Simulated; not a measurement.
Worked calculation: interstitial-substitutional diffusion of a fast metal impurity in a wafer (kick-out and dissociative mechanisms). Computed by a small Python program that keeps every step. Command: `OMP_NUM_THREADS=1 python calculate.py 3004636 3004637 out.jsonl kickout walk`. One thread of a shared host (Intel(R) Xeon(R) Processor @ 2.30GHz), about 0.2 s of CPU time with the checks. Intermediate numbers are printed to about 7 digits and carried at full precision; extremes and crossings named in words are read from the listed rows.

The metal moves as an interstitial A_i and dissolves on lattice sites either by kicking out a self-interstitial (A_i = A_s + I) or by filling a vacancy (A_i + V = A_s). With A_i at its solubility, local equilibrium and c = C_s/C_s*, self-interstitials and vacancies obey C_I/C_I* = 1/c and C_V/C_V* = c.

Inputs (values chosen for the exercise, loosely like those of a heavy transition metal in silicon):
```
quantity,value,unit
prefactor of D_i C_i*,6.6e+22,1/(cm s)
energy of D_i C_i*,3.11,eV
prefactor of D_I C_I*,1.6e+26,1/(cm s)
energy of D_I C_I*,4.96,eV
prefactor of D_V C_V*,3.3e+22,1/(cm s)
energy of D_V C_V*,4.11,eV
prefactor of the solubility C_s*,2.5e+24,1/cm^3
energy of C_s*,2.12,eV
temperature T,1050,C
wafer thickness d,725,um
time t,86000,s
```

Constants: k_B = 8.617333262e-05 eV/K.

## Effective diffusivities

Each transport product and the solubility is prefactor x exp(-energy/(k_B T)). D_A = D_i C_i*/C_s*, D_K = D_I C_I*/C_s*, D_F = D_V C_V*/C_s*. Temperatures in kelvin are T(C) + 273.15.

solubility C_s* = 2.103878e+16 1/cm^3

D_A = 4.474751e-06 cm^2/s

D_K = 9.746192e-10 cm^2/s

D_F = 3.473878e-10 cm^2/s

D_A is 3400 times D_K + D_F: in a crystal free of sinks, and as long as D_K/c stays well below D_A, the removal of self-interstitials or the supply of vacancies limits its uptake.

## Diffusivity against concentration

In defect-free silicon dc/dt = d/dx [(D_K/c^2 + D_F) dc/dx], c = 1 at both faces. D_K = D_I C_I*/C_s* and D_F = D_V C_V*/C_s*. The two terms are equal at c* = sqrt(D_K/D_F). Take c = 1, 0.5, 0.2, 0.1, 0.03 and 0.01.

c* = 1.674982

Effective diffusivity (cm^2/s):
```
c,kick-out term,total
1.00,9.746192e-10,1.322007e-09
0.50,3.898477e-09,4.245865e-09
0.20,2.436548e-08,2.471287e-08
0.10,9.746192e-08,9.780931e-08
0.03,1.082910e-06,1.083258e-06
0.01,9.746192e-06,9.746539e-06
```

c* exceeds 1, so kick-out leads at every c reached in in-diffusion.

## Closed forms

Pure kick-out: the centre rises as c_m = (2/d) sqrt(pi D_K t) while c_m is small. Pure dissociative or sink-rich cases give erfc profiles with depth 2 sqrt(D_F t) or 2 sqrt(D_A t). The short time that the interstitial metal needs to fill the wafer is neglected.

centre value c_m, closed form = 0.4476449

depth 2 sqrt(D_F t) = 109.3167 um

depth 2 sqrt(D_A t) = 12406.91 um

Caution: the depth 2 sqrt(D_A t) exceeds half the wafer, so in a sink-rich wafer the profiles from the two faces overlap and a single erfc no longer holds. Caution: c_m is no longer small, and the square-root law is derived for small c_m only.

## Profile at time t

Numerical solution on half the wafer: 70 cells graded towards the face (edges at (d/2)(j/70)^2.5), flux = -gradient of the potential u = -D_K/c + D_F c, start c = 1e-4, stiff integration with tolerance 1e-6; results hold three digits (further zeros are padding). Metal per area = 2 C_s* x integral of c over the half wafer.

Profile:
```
depth (um),c,erfc with D_F alone
0.72,0.996,0.993
1.8,0.99,0.981
3.6,0.979,0.963
11,0.939,0.887
36,0.821,0.641
72,0.696,0.352
140,0.554,0.0701
250,0.453,0.00122
340,0.428,1.09e-05
```

centre value c, numerical = 0.427

metal dissolved per area = 8.63e+14 1/cm^2

c drops to 0.939 within 3 % of the half thickness and is 0.427 at the centre: a U-shaped profile, since D_K/c^2 is small at the faces and large inside. The closed form gives 0.448 at the centre.

Checks made by the program: numerical centre value without vacancies against the square-root law, at c_m = 0.03 (relative difference 3e-03).
